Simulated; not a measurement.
MOS capacitor with interface traps: C-V stretch-out, conductance peak and subthreshold swing. Changing the temperature T. Computed by a small Python program. Command: `OMP_NUM_THREADS=1 python calculate.py 3011676 3011677 out.jsonl mostraps sweep`. One thread of a shared host (Intel(R) Xeon(R) Processor @ 2.30GHz), about 0.02 s of CPU time with the checks.

Energies at the interface are counted from the valence band. psi > 0 means bending towards depletion, so the surface potential is -psi. Boltzmann statistics, full ionisation, no quantum confinement. Traps are neutral when filled up to E_n, with a sharp (zero-temperature) occupation.

Inputs (values chosen for the exercise, modelled on beta-Ga2O3, with an insulator like SiO2):
```
quantity                               value         unit
gap E_g                                 4.73           eV
electron mass m_e                      0.287          m_0
valleys M_c                                1            -
hole mass m_h                           3.07          m_0
dielectric constant eps_s               10.3            -
doping N                             1.5e+17        cm^-3
insulator constant eps_ox               3.86            -
insulator thickness t_ox                  17           nm
work-function difference phi_ms         0.19            V
fixed charge N_f                    -5.8e+11        cm^-2
trap density D_0                     2.9e+12  cm^-2 eV^-1
neutrality level E_n                    2.98           eV
capture cross-section sigma            2e-17         cm^2
band bending towards depletion psi      0.56            V
peak density D_1                     2.4e+13  cm^-2 eV^-1
peak width w                           0.066           eV
peak position E_p                       1.66           eV
```

Substrate: n-type. Trap spectrum: flat plus a Gaussian peak.

Constants: m_0 = 9.1093837015e-31 kg; k_B = 1.380649e-23 J/K; h = 6.62607015e-34 J s; k_B = 8.617333262e-05 eV/K; eps_0 = 8.8541878128e-12 F/m; e = 1.602176634e-19 C.

Method:
- N_c = 2 M_c (2 pi m_e k_B T/h^2)^(3/2) and N_v = 2 (2 pi m_h k_B T/h^2)^(3/2), masses in units of m_0.
- n_i = sqrt(N_c N_v) exp(-E_g/2 k_B T); E_F = E_g - k_B T ln(N_c/N); phi_B = (k_B T/e) ln(N/n_i); L_D = sqrt(eps_s eps_0 k_B T/(e^2 N)); C_ox = eps_ox eps_0/t_ox.
- With u = psi/k_B T and r = (n_i/N)^2: F = sqrt(exp(-u) + u - 1 + r (exp(u) - u - 1)); Q_s = +sign(u) sqrt(2) eps_s eps_0 (k_B T/e) F/L_D; C_s = (eps_s eps_0/(sqrt(2) L_D)) |1 - exp(-u) + r (exp(u) - 1)|/F; at high frequency, below strong inversion, the terms in r are dropped.
- D(E) = D_0 + D_1 exp(-(E - E_p)^2/2 w^2).
- E_F at the interface is E_s = E_F - psi; Q_it = -e int from E_n to E_s of D(E) dE; C_it = e D(E_s) (per volt); V_G = phi_ms - psi - (Q_s + Q_it + e N_f)/C_ox.
- C_LF = [1/C_ox + 1/(C_s + C_it)]^-1; C_HF = [1/C_ox + 1/C_s(HF)]^-1; high-low estimate D = [(1/C_LF - 1/C_ox)^-1 - (1/C_HF - 1/C_ox)^-1]/e; stretch-out |dV_G/d psi| = 1 + (C_s + C_it)/C_ox; swing factor at this bending (the subthreshold swing when psi lies between phi_B and 2 phi_B) S = ln(10) (k_B T/e)(1 + (C_s(HF) + C_it)/C_ox).
- v = sqrt(3 k_B T/m) with the majority mass; surface density n_s = N exp(-psi/k_B T); tau = 1/(sigma v n_s); for a continuum of levels G_p/omega = C_it ln(1 + omega^2 tau^2)/(2 omega tau), which peaks at omega tau = 1.98, the frequency 1.98/(2 pi tau); potential fluctuations are left out.

One run for each value:
```
temperature T (K)  peak frequency (Hz)  swing factor S (mV/decade)  C_HF (microF/cm^2)
160                          3.454e-11                       127.5             0.08310
210                          6.269e-07                       167.4             0.08329
300                          8.063e-03                       239.5             0.08364
340                          1.098e-01                       271.6             0.08380
390                          1.363e+00                       311.8             0.08400
430                          6.743e+00                       343.9             0.08416
480                          3.439e+01                       384.2             0.08436
```

Give the missing row, temperature T (K) = 250.

Computed row:
```
temperature T (K)  peak frequency (Hz)  swing factor S (mV/decade)  C_HF (microF/cm^2)
250                          9.669e-05                       199.4             0.08345
```

Interpolating between the two neighbouring rows (linearly) misses most in peak frequency (Hz), by a factor of 37. Over the rows, peak frequency (Hz) rises from 3.45e-11 to 34.4 (exponent d ln y / d ln x 36 between the first rows and 15 between the last); swing factor S (mV/decade) rises from 127 to 384 (exponent d ln y / d ln x about 1.0 throughout); C_HF (microF/cm^2) rises from 0.08310 to 0.08436 (exponent d ln y / d ln x 0.0085 between the first rows and 0.022 between the last). The exponent of swing factor S stays between 1.00 and 1.01, near 1: the thermal factor k_B T ln 10. The peak frequency is activated through n_s = N exp(-psi/k_B T) at fixed bending.

Caution (rows 160, 210, 250): the bulk E_F lies within 3 k_B T of the majority band, where the dopants may be only partly ionised. Caution (all rows): traps deeper than about 24 k_B T and minority carriers reach equilibrium slowly or not at all, so the charges here are limits for very slow sweeps.

Extremes, crossings and ranges named in words are read from the listed rows.
